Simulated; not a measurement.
Schottky barrier with interface states (Cowley-Sze model), image lowering and contact resistance. From one set of inputs to another, one input at a time. Computed by a small Python program. Command: `OMP_NUM_THREADS=1 python calculate.py 3017810 3017811 out.jsonl pinning ladder`. One thread of a shared host (Intel(R) Xeon(R) Processor @ 2.30GHz), about 0.02 s of CPU time with the checks.

An n-type semiconductor under a metal. The barrier lies between the Schottky-Mott limit phi_M - chi and the Bardeen limit E_g - E_n, E_n being the neutrality level of the interface states; the space-charge term of the full Cowley-Sze expression is left out.

The inputs printed are set A. Inputs not listed in the table keep their values of set A, so the rows need not describe a real material.

Inputs (values chosen for the exercise, with gap, mass and screening modelled on ZnO): gap E_g = 3.36 eV; electron affinity chi = 4.31 eV; metal work function phi_M = 4.67 eV; neutrality level E_n above the valence band = 1.44 eV; interface-state density D = 4.5e+13 cm^-2 eV^-1; dipole layer thickness delta = 0.54 nm; dipole layer constant eps_i = 1; dielectric constant eps_s = 8.48; electron mass m_e = 0.27 m_0; valleys M_c = 1; donor density N = 9.4e+15 cm^-3; temperature T = 425 K; reverse bias V_r = 0.85 V.

Pinning factor from: interface states.

Constants: e = 1.602176634e-19 C; eps_0 = 8.8541878128e-12 F/m; k_B = 8.617333262e-05 eV/K; m_0 = 9.1093837015e-31 kg; k_B = 1.380649e-23 J/K; h = 6.62607015e-34 J s.

Method:
- S = 1/(1 + e^2 D delta/(eps_i eps_0)); for D per eV, e^2 D is the number e x D in SI units, with 1 cm^-2 = 1e4 m^-2.
- phi_B = S (phi_M - chi) + (1 - S)(E_g - E_n); the hole barrier is E_g - phi_B.
- N_c = 2 M_c (2 pi m_e k_B T/h^2)^(3/2); xi = E_c - E_F solves N = N_c F_1/2(-xi/k_B T) (bisection; full ionisation).
- F_1/2(eta) = (2/sqrt(pi)) int_0^infinity sqrt(x)/(1 + exp(x - eta)) dx, by the trapezoid rule in t = sqrt(x) with step 0.02 up to t = 12 (for eta < -12 by exp(eta) - exp(2 eta)/2^(3/2)).
- V_bi = phi_B - xi; W = sqrt(2 eps_s eps_0 (V_bi + V_r - k_B T/e)/(e N)); field at the metal E_m = e N W/(eps_s eps_0); image lowering sqrt(e E_m/(4 pi eps_s eps_0)).
- A* = 4 pi e m_e M_c k_B^2/h^3 (a simple valley count); J_s = A* T^2 exp(-phi/k_B T).
- J_0 uses phi_B; the reverse current uses phi_B less the image lowering, times 1 - exp(-V_r/k_B T).

Each row keeps all changes above it:
```
input moved                                          from       to  barrier phi_B (eV)  J_0 (A/cm^2)  image lowering (eV)
set A                                                   -        -              1.6310    2.6765e-13             0.039978
dielectric constant eps_s                            8.48     15.2              1.6310    2.6765e-13             0.025807
electron mass m_e (m_0)                              0.27   0.0405              1.6310    4.0148e-14             0.026107
metal work function phi_M (eV)                       4.67     4.73              1.6421    2.9637e-14             0.026138
reverse bias V_r (V)                                 0.85      1.1              1.6421    2.9637e-14             0.026814
donor density N (cm^-3)                           9.4e+15  9.2e+15              1.6421    2.9637e-14             0.026669
dipole layer thickness delta (nm)                    0.54     0.38              1.5536    3.3157e-13             0.026436
neutrality level E_n above the valence band (eV)     1.44     0.21              2.4832    3.1430e-24             0.028623
```

Barrier phi_B goes from 1.63 to 2.48, a factor 1.52 in all. The largest single move comes from neutrality level E_n above the valence band (a factor 1.60), and dipole layer thickness delta works against it (a factor 0.946). J_0 goes from 2.68e-13 to 3.14e-24, a factor 1.17e-11 in all. The largest single move comes from neutrality level E_n above the valence band (a factor 9.48e-12). Image lowering goes from 0.0400 to 0.0286, a factor 0.716 in all. The largest single move comes from dielectric constant eps_s (a factor 0.646), and neutrality level E_n above the valence band works against it (a factor 1.08). The single moves hold for this order of the switches; the total does not depend on the order.

Caution (rows neutrality level E_n above the valence band): so small an emission current is nominal: generation, tunnelling and edge leakage set the real one.

Extremes, crossings and ranges named in words are read from the listed rows.
